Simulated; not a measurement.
# Changing the temperature T

Model: scattering rates of a carrier in a spherical band by Fermi's golden rule. Computed by a small Python program. Command: `OMP_NUM_THREADS=1 python calculate.py 3010925 3010926 out.jsonl scatter sweep`. One thread of a shared host (Intel(R) Xeon(R) Processor @ 2.30GHz), about 0.02 s of CPU time with the checks.

For isotropic or elastic processes the rate listed is the momentum relaxation rate; for polar optical scattering the out-scattering rate W and the momentum rate W (1 - (k'/k) <cos>) differ. Transfer to upper valleys is left out, so total rates above their minima (about 0.3 eV in GaAs) are too low.

Inputs (values chosen for the exercise, modelled on ZnSe):
```
quantity                               value    unit
effective mass m                       0.163     m_0
non-parabolicity alpha                  0.27    1/eV
static permittivity eps_s                8.7       -
high-frequency permittivity eps_inf      5.9       -
density rho                             5270  kg/m^3
sound velocity v_l                      4790     m/s
acoustic deformation potential D_A       6.7      eV
optical phonon energy hbar w            31.2     meV
piezoelectric coupling K               0.019       -
ionised impurity density N_I         2.8e+17  1/cm^3
carrier energy E                          25     meV
neutral impurity density N_n         1.9e+15  1/cm^3
```

Crystal: polar. Band: Kane. Impurity formula: Brooks-Herring. Further scattering: neutral impurities.

Constants: k_B = 8.617333262e-05 eV/K; eps_0 = 8.8541878128e-12 F/m; k_B = 1.380649e-23 J/K; e = 1.602176634e-19 C; hbar = 1.054571817e-34 J s; m_0 = 9.1093837015e-31 kg; hbar = 6.582119569e-16 eV s.

Method:
- Phonon occupation N_q = 1/(exp(hbar w/(k_B T)) - 1).
- Debye screening by free carriers of density N_I: L_s = sqrt(eps_s eps_0 k_B T/(e^2 N_I)).
- Kane band: hbar^2 k^2/(2 m) = E (1 + alpha E), speed v = hbar k/(m (1 + 2 alpha E)), states per spin, volume and energy g(E) = m k (1 + 2 alpha E)/(2 pi^2 hbar^2); overlap factors are set to 1. Masses are multiplied by m_0 and all formulas are in SI units.
- Acoustic deformation potential (elastic, equipartition, absorption and emission together): 1/tau = 2 pi k_B T D_A^2 g(E)/(hbar rho v_l^2).
- Singly charged impurities, momentum relaxation: 1/tau = N_I e^4 m (1 + 2 alpha E) Phi/(8 pi (eps_s eps_0)^2 hbar^3 k^3), with alpha = 0 for a parabolic band.
- Brooks-Herring: Phi = ln(1 + b) - b/(1 + b), b = 4 k^2 L_s^2.
- Polar optical, unscreened: W = e^2 w (1/eps_inf - 1/eps_s) m (1 + 2 alpha E') ln|(k + k')/(k - k')| / (4 pi eps_0 hbar^2 k), times N_q for absorption (E' = E + hbar w) and N_q + 1 for emission (E' = E - hbar w > 0), with alpha = 0 for a parabolic band; mean cosine of the angle <cos> = (k^2 + k'^2)/(2 k k') - 1/ln|(k + k')/(k - k')|.
- Momentum rate of a polar process: W (1 - (k'/k) <cos>).
- Piezoelectric (elastic, unscreened, momentum relaxation): 1/tau = e^2 K^2 k_B T m (1 + 2 alpha E)/(2 pi eps_s eps_0 hbar^3 k), with alpha = 0 for a parabolic band.
- Neutral impurities (Erginsoy): 1/tau = 20 N_n a_B hbar/m, a_B = 4 pi eps_s eps_0 hbar^2/(m e^2).
- Rates add: 1/tau_m is the sum, and the mean free path is v tau_m.

One run for each value; columns: (1) temperature T (K); (2) acoustic rate (1/s); (3) ionised-impurity rate (1/s); (4) N_q; (5) momentum relaxation time tau_m (fs); (6) mean free path (nm):
```
(1)         (2)         (3)         (4)     (5)     (6)
60   1.0581e+11  3.5083e+12  2.4008e-03  268.38  61.715
82   1.4460e+11  4.4449e+12  1.2238e-02  207.27  47.662
110  1.9398e+11  5.4164e+12  3.8637e-02  161.99  37.251
150  2.6451e+11  6.5223e+12  9.8274e-02  123.65  28.434
200  3.5269e+11  7.6085e+12  1.9561e-01   95.57  21.976
280  4.9376e+11  8.9374e+12  3.7822e-01   70.48  16.208
380  6.7010e+11  1.0186e+13  6.2777e-01   53.50  12.302
510  8.9935e+11  1.1418e+13  9.6727e-01   41.08   9.446
700  1.2344e+12  1.2769e+13  1.4763e+00   30.95   7.117
```

What does the table show, and why?

Over the rows, acoustic rate (1/s) rises from 1.06e11 to 1.23e12 (exponent d ln y / d ln x about 1.0 throughout); ionised-impurity rate (1/s) rises from 3.51e12 to 1.28e13 (exponent d ln y / d ln x 0.76 between the first rows and 0.35 between the last); N_q rises from 0.00240 to 1.48 (exponent d ln y / d ln x 5.2 between the first rows and 1.3 between the last). The exponent of acoustic rate stays at 1: equipartition makes the phonon number proportional to T. At fixed E the impurity rate depends on T only through the screening length.

Caution (rows 60.0, 82.0, 110): the doping exceeds half the effective density of states of one valley, so Debye screening (where used) and free final states are rough assumptions. Caution (all rows): k times the effective Bohr radius is below 1, so the Born approximation behind the Brooks-Herring rate is rough. Caution (all rows): Erginsoy's formula holds for k a_B below about 0.5 and for dopants that stay neutral, which means low temperature; elsewhere it is only a rough constant rate. Caution (rows 510, 700): hbar/tau is more than half the carrier energy, so the golden rule and a sharp energy lose their meaning.
